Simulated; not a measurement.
# Inputs raised by 2 %, one at a time

Model: gas equilibrium in the Si-H-Cl system over solid silicon: deposition, etching and selectivity. Computed by a small Python program. Command: `OMP_NUM_THREADS=1 python calculate.py 3022321 3022322 out.jsonl sicl sens`. One thread of a shared host (Intel(R) Xeon(R) Processor @ 2.30GHz), about 0.6 s of CPU time with the checks.

Ideal gas over pure silicon; species H2, HCl, SiCl4, SiHCl3, SiH2Cl2, SiCl2; Cl2 and SiH4 are negligible. Pressures in bar.

Inputs (values chosen for the exercise, modelled on the Si-H-Cl system): temperature T = 1430 K; pressure p = 0.3 bar; source per H2 in the feed y_s = 0.025; HCl per H2 in the feed y_h = 0.037; start: log10 p(HCl)/bar = -3; largest number of steps = 60.

Silicon source: SiCl4.

dH of formation from Si, H2, Cl2 (kJ/mol): HCl -94.04, SiCl4 -659.4, SiHCl3 -499.6, SiH2Cl2 -323.5, SiCl2 -171

dS of formation (J/(mol K)): HCl 5.84, SiCl4 -130, SiHCl3 -102, SiH2Cl2 -89.9, SiCl2 36.8

Constants: R = 8.314462618 J/(mol K).

Method:
- Per H2: Cl = 4 y_s + y_h, H = 2 + y_h, Si = y_s. Cl/H is conserved; Si/Cl is not.
- K_i = exp[-(dH_i - T dS_i)/(R T)]. Eliminating Cl2 with HCl, a species SiH_a Cl_c has p = K_i K_HCl^(-c) p(HCl)^c p(H2)^((a - c)/2) =: Q_i p(HCl)^c p(H2)^((a - c)/2).
- Two unknowns: for a trial p(HCl), p(H2) follows from the sum of pressures = p; the residual is r = log10[(sum c p)/(2 p(H2) + sum a p)] - log10(Cl/H), the sums running over all species with c chlorine and a hydrogen atoms, HCl included.
- Newton steps in log10 p(HCl) with a backward difference of 1e-6; where no p(H2) fits (a dash) the trial is lowered by 0.5 and later steps stay below it, by halving; the larger root for p(H2) is taken; stop at |r| < 1e-10.
- (Si/Cl) in equilibrium = sum of silicon species/(sum c p). Yield = 1 - (Si/Cl)eq/(Si/Cl)feed: positive for deposition, negative for etching. The feed is at the boundary when y_s/(Cl per H2) equals the equilibrium ratio.

Runs:
```
input moved                     from       to  Si/Cl in equilibrium  share of chlorine as HCl
base run                           -        -               0.22105                   0.50328
temperature T (K)               1430   1458.6               0.22237                   0.51555
pressure p (bar)                 0.3    0.306               0.22112                   0.50238
source per H2 in the feed y_s  0.025   0.0255               0.22215                   0.50030
HCl per H2 in the feed y_h     0.037  0.03774               0.22143                   0.50225
```

Exponents ln(y'/y) / ln(x'/x):
```
input                          Si/Cl in equilibrium  share of chlorine as HCl
temperature T                                 0.301                     1.216
pressure p                                    0.017                    -0.091
source per H2 in the feed y_s                 0.251                    -0.300
HCl per H2 in the feed y_h                    0.087                    -0.104
```

Which inputs matter most for each result?

Among the inputs moved here: Si/Cl in equilibrium answers most in size to temperature T (exponent +0.301), next to source per H2 in the feed y_s (+0.251). Share of chlorine as HCl answers most in size to temperature T (exponent +1.216), next to source per H2 in the feed y_s (-0.300).
